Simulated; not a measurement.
Worked calculation: gas equilibrium in the Si-H-Cl system over solid silicon: deposition, etching and selectivity. Computed by a small Python program that keeps every step. Command: `OMP_NUM_THREADS=1 python calculate.py 3027929 3027930 out.jsonl sicl walk`. One thread of a shared host (Intel(R) Xeon(R) Processor @ 2.30GHz), about 0.5 s of CPU time with the checks. Intermediate numbers are printed to about 5 digits and carried at full precision; extremes and crossings named in words are read from the listed rows.

Ideal gas over pure silicon; species H2, HCl, SiCl4, SiHCl3, SiH2Cl2, SiCl2; Cl2 and SiH4 are negligible. Pressures in bar.

Inputs (values chosen for the exercise, modelled on the Si-H-Cl system):
```
quantity                       value  unit
temperature T                   1500     K
pressure p                      0.03   bar
source per H2 in the feed y_s   0.11     -
HCl per H2 in the feed y_h     0.014     -
start: log10 p(HCl)/bar          1.5     -
largest number of steps            6     -
```

Silicon source: SiHCl3.

dH of formation from Si, H2, Cl2 (kJ/mol): HCl -93.98, SiCl4 -662.2, SiHCl3 -498.5, SiH2Cl2 -324, SiCl2 -171.8

dS of formation (J/(mol K)): HCl 6.06, SiCl4 -128, SiHCl3 -104, SiH2Cl2 -89.5, SiCl2 36.7

Constants: R = 8.314462618 J/(mol K).

## Equilibrium constants

K_i = exp[-(dH_i - T dS_i)/(R T)]. Eliminating Cl2 with HCl, a species SiH_a Cl_c has p = K_i K_HCl^(-c) p(HCl)^c p(H2)^((a - c)/2) =: Q_i p(HCl)^c p(H2)^((a - c)/2).

log10 K_i: HCl 3.589, SiCl4 16.373, SiHCl3 11.927, SiH2Cl2 6.608, SiCl2 7.899

log10 Q_i: SiCl4 2.0169, SiHCl3 1.1592, SiH2Cl2 -0.5707, SiCl2 0.7212

## Ratios in the feed

Per H2: Cl = 3 y_s + y_h, H = 2 + 1 y_s + y_h, Si = y_s. Cl/H is conserved; Si/Cl is not.

Cl/H = 0.16196

Si/Cl in the feed = 0.31977

## Solving for the gas

Two unknowns: for a trial p(HCl), p(H2) follows from the sum of pressures = p; the residual is r = log10[(sum c p)/(2 p(H2) + sum a p)] - log10(Cl/H), the sums running over all species with c chlorine and a hydrogen atoms, HCl included. Newton steps in log10 p(HCl) with a backward difference of 1e-6; where no p(H2) fits (a dash) the trial is lowered by 0.5 and later steps stay below it, by halving; the larger root for p(H2) is taken; stop at |r| < 1e-10.

Iteration:
```
step  log10 p(HCl)  p(H2) (bar)  residual r
1              1.5            -           -
2              1.0            -           -
3              0.5            -           -
4              0.0            -           -
5             -0.5            -           -
6             -1.0            -           -
```

partial pressures (bar): H2 0, HCl 0, SiCl4 0, SiHCl3 0, SiH2Cl2 0, SiCl2 0

converged (1 yes, 0 no) = 0

Not converged within the cap (the zero pressures are placeholders, not results): the start lies far too high, where HCl and the chlorosilanes alone exceed the total pressure, and the steps were spent walking down.

Reruns converge with start: log10 p(HCl)/bar = -2.0; or with largest number of steps = 60.
